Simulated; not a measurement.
# Inputs raised by 5 %, one at a time

Model: liquidus of a compound AB in a simple-solution melt, liquid-phase epitaxy and vapour pressures. Computed by a small Python program. Command: `OMP_NUM_THREADS=1 python calculate.py 3014411 3014412 out.jsonl liq35 sens`. One thread of a shared host (Intel(R) Xeon(R) Processor @ 2.30GHz), about 0.03 s of CPU time with the checks.

x is the atom fraction of B in the melt. The melt is a simple solution: R T ln gamma_B = W (1 - x)^2, R T ln gamma_A = W x^2, W = a + b T. The solid AB is stoichiometric.

Inputs (values chosen for the exercise, modelled on InP for the melt): melting point T_F = 1335 K; entropy of fusion S_F = 57.2 J/(mol K); interaction a = 19.7 kJ/mol; interaction slope b = -16.8 J/(mol K); saturation temperature T = 790 K; step dT = 4.3 K; cooling rate c = 0.27 K/min; growth time t = 2.6 min; diffusivity in the melt D = 2.2e-05 cm^2/s; molar volume of the melt V_L = 16.5 cm^3/mol; lattice constant a0 = 5.869 angstrom; melt depth w = 4.6 mm; heat of evaporation of A = 271 kJ/mol; entropy of evaporation of A = 104 J/(mol K); heat of evaporation of B as (1/2) B2 = 106 kJ/mol; entropy of evaporation of B as (1/2) B2 = 59.5 J/(mol K).

Growth programme: supercooling (step, then ramp).

Constants: R = 8.314462618 J/(mol K); N_A = 6.02214076e+23 1/mol; k_B = 8.617333262e-05 eV/K.

Method:
- Liquidus (Vieland): f(x) = R T ln[4 x (1 - x)] + 2 W (1/2 - x)^2 + S_F (T_F - T) = 0.
- Newton steps with f' = (1 - 2x)[R T/(x (1 - x)) - 2 W], from the dilute estimate x = (1/4) exp[-(S_F (T_F - T) + W/2)/(R T)]; stop below 1e-13; f under 1e-6 shown as 0.
- dx/dT = -(df/dT)/f', df/dT = R ln[4 x (1 - x)] + 2 b (1/2 - x)^2 - S_F, f' = (1 - 2x)[R T/(x (1 - x)) - 2 W]. Concentrations: C_L = x N_A/V_L in the melt, C_S = 4/a0^3 in the solid; m = dT/dC_L.
- Semi-infinite melt (Hsieh): step d = 2 dT sqrt(D t/pi)/(C_S m); ramp d = (4/3) c sqrt(D/pi) t^(3/2)/(C_S m); supercooling is their sum. A melt of depth w can give at most w (undercooling)/(C_S m).
- Over the A-rich liquidus: p_A = gamma_A (1 - x) exp(S_A/R - H_A/(R T)), p_B2 = [gamma_B x exp(S_B/R - H_B/(R T))]^2, in bar. Free evaporation is congruent while the A flux over this liquidus is at least the B flux; with A and B2 taken as equal in mass for the estimate, T_c solves p_A = 2 p_B2.

Runs:
```
input moved                              from      to  solubility x  dx/dT (1/K)  thickness d (micrometre)  congruent temperature T_c (K)
base run                                    -       -      0.001337    2.228e-05                    0.1295                          776.4
entropy of fusion S_F (J/(mol K))        57.2   60.06      0.001053    1.832e-05                    0.1065                          808.0
interaction a (kJ/mol)                   19.7  20.685      0.001240    2.079e-05                    0.1209                          766.2
saturation temperature T (K)              790   829.5      0.002504    3.794e-05                    0.2206                          776.4
step dT (K)                               4.3   4.515      0.001337    2.228e-05                    0.1354                          776.4
cooling rate c (K/min)                   0.27  0.2835      0.001337    2.228e-05                    0.1302                          776.4
growth time t (min)                       2.6    2.73      0.001337    2.228e-05                    0.1334                          776.4
molar volume of the melt V_L (cm^3/mol)  16.5  17.325      0.001337    2.228e-05                    0.1234                          776.4
```

Exponents ln(y'/y) / ln(x'/x):
```
input                         solubility x   dx/dT  thickness d  congruent temperature T_c
entropy of fusion S_F               -4.881  -4.007       -4.007                      0.816
interaction a                       -1.535  -1.416       -1.416                     -0.273
saturation temperature T            12.866  10.911       10.911                      0.000
step dT                              0.000   0.000        0.904                      0.000
cooling rate c                       0.000   0.000        0.100                      0.000
growth time t                        0.000   0.000        0.600                      0.000
molar volume of the melt V_L         0.000   0.000       -1.000                      0.000
```

Which inputs matter most for each result?

Among the inputs moved here: solubility x answers most in size to saturation temperature T (exponent +12.866), next to entropy of fusion S_F (-4.881); its exponent is below 0.0005 for step dT, cooling rate c, growth time t, molar volume of the melt V_L. dx/dT answers most in size to saturation temperature T (exponent +10.911), next to entropy of fusion S_F (-4.007); its exponent is below 0.0005 for step dT, cooling rate c, growth time t, molar volume of the melt V_L. thickness d answers most in size to saturation temperature T (exponent +10.911), next to entropy of fusion S_F (-4.007). Congruent temperature T_c answers most in size to entropy of fusion S_F (exponent +0.816), next to interaction a (-0.273); its exponent is below 0.0005 for saturation temperature T, step dT, cooling rate c, growth time t, molar volume of the melt V_L.
